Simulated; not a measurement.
From growth rate back to inert gas pressure p: sublimation growth of silicon carbide: vapour species, transport through an inert gas, growth rate and heat balance. Computed by a small Python program. Command: `OMP_NUM_THREADS=1 python calculate.py 3121437 3121438 out.jsonl pvt inv`. One thread of a shared host (Intel(R) Xeon(R) Processor @ 2.30GHz), about 0.01 s of CPU time with the checks.

One-dimensional transport from source to seed; both surfaces are in equilibrium with SiC and carbon. Silicon is in excess in the vapour, so the carbon flux sets the growth. Molar volume of SiC 12.47 cm^3/mol; masses 28.09, 68.18 and 52.11 g/mol for Si, Si2C and SiC2.

Inputs (values chosen for the exercise, of the order of those over SiC in contact with graphite):
```
quantity                         value    unit
A(Si)                             12.8       -
B(Si)                            27480       K
A(Si2C)                          14.91       -
B(Si2C)                          34190       K
A(SiC2)                          15.15       -
B(SiC2)                          34140       K
seed temperature T                2480       K
source less seed temperature        45       K
gap L                              5.1      cm
diffusivity at 273 K and 1e5 Pa   0.12  cm^2/s
temperature exponent of D         1.62       -
sticking coefficient alpha        0.86       -
boule length                         1      cm
```

Constants: k_B = 1.380649e-23 J/K; u = 1.6605390666e-27 kg; N_A = 6.02214076e+23 1/mol.

Method:
- log10(p_i/Pa) = A_i - B_i/T.
- D = D0 (T_m/273)^n (1e5/p) at the mean temperature T_m. Flux of species i: J_i = (p_source - p_seed)/(R_d + R_i), R_d = k_B T_m L/D, R_i = 2 sqrt(2 pi m_i k_B T_m)/alpha for the two surfaces. Growth rate = (J_Si2C + 2 J_SiC2) V_m/N_A.
- Excess silicon = (J_Si + 2 J_Si2C + J_SiC2)/(J_Si2C + 2 J_SiC2) - 1.

Question. A run gave the result below. Find the inert gas pressure p, known to lie between 3400 and 11000 Pa.

growth rate = 0.01518243 mm/h

Answer.

Each step takes the trial c = (a f_b - b f_a)/(f_b - f_a), f being the result less the target and a, b, c the logarithms of the listed values; c replaces end b, the old b replaces a if the sign of f changed, and otherwise f_a is halved.

Scan of the range:
```
inert gas pressure p (Pa)  growth rate (mm/h)
3400                                0.0252770
4130                                0.0208179
5030                                0.0170990
6120                                0.0140576
7440                                0.0115663
9040                                0.0095210
11000                               0.0078258
```

False position (Illinois rule, in the logarithm of the input) inside the bracket:
```
step    end a    end b    trial  growth rate (mm/h)
1     5030.00  6120.00  5691.78           0.0151138
2     5030.00  5691.78  5644.93           0.0152390
3     5691.78  5644.93  5666.05           0.0151823
4     5644.93  5666.05  5666.00           0.0151824
5     5644.93  5666.00  5666.00           0.0151824
6     5666.00  5666.00  5666.00           0.0151824
```

Growth rate falls at every point of a 13-point scan of the range (every second point is shown), so one value fits; it is bracketed by 5030 and 6120. Answer: inert gas pressure p = 5666 Pa.
